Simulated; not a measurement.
Diffusion-limited precipitation (Ham) of oxygen in silicon, with curvature and internal gettering: one step, computed by a small program. Command: `OMP_NUM_THREADS=1 python calculate.py 3016462 3016463 out.jsonl oxyprecip walk`. One thread of a shared host (Intel(R) Xeon(R) Processor @ 2.30GHz), about 0.02 s of CPU time with the checks.

N equal spheres grow from a supersaturated solution; each draws the steady flux of an isolated sphere, and the matrix concentration C falls as they grow.

Task: Growth for the time t. dr/dt = D (C - C* exp(l/r))/(C_p r), C = C0 - (4 pi/3) N C_p (r^3 - r0^3), integrated adaptively (tolerance 1e-10); oxygen precipitated = C0 - C, its share of the excess = (C0 - C)/(C0 - C*).

Inputs (values chosen for the exercise, modelled on interstitial oxygen and iron in Czochralski silicon):
```
quantity,value,unit
oxygen concentration C0,9.7e+17,1/cm^3
oxygen density in the precipitate C_p,4.6e+22,1/cm^3
precipitate density N,2.1e+08,1/cm^3
starting radius r0,4.4,nm
temperature T,800,C
time t,12,h
```

solubility C* = 5.381896e+15 1/cm^3

diffusivity D = 1.707799e-13 cm^2/s

supersaturation S = 180.2339

capillary length l = 0.7629601 nm

Give: radius r; oxygen precipitated; share of the excess precipitated.

Result:

radius r = 7.0906 nm

oxygen precipitated = 1.0978e+13 1/cm^3

share of the excess precipitated = 1.1381e-05
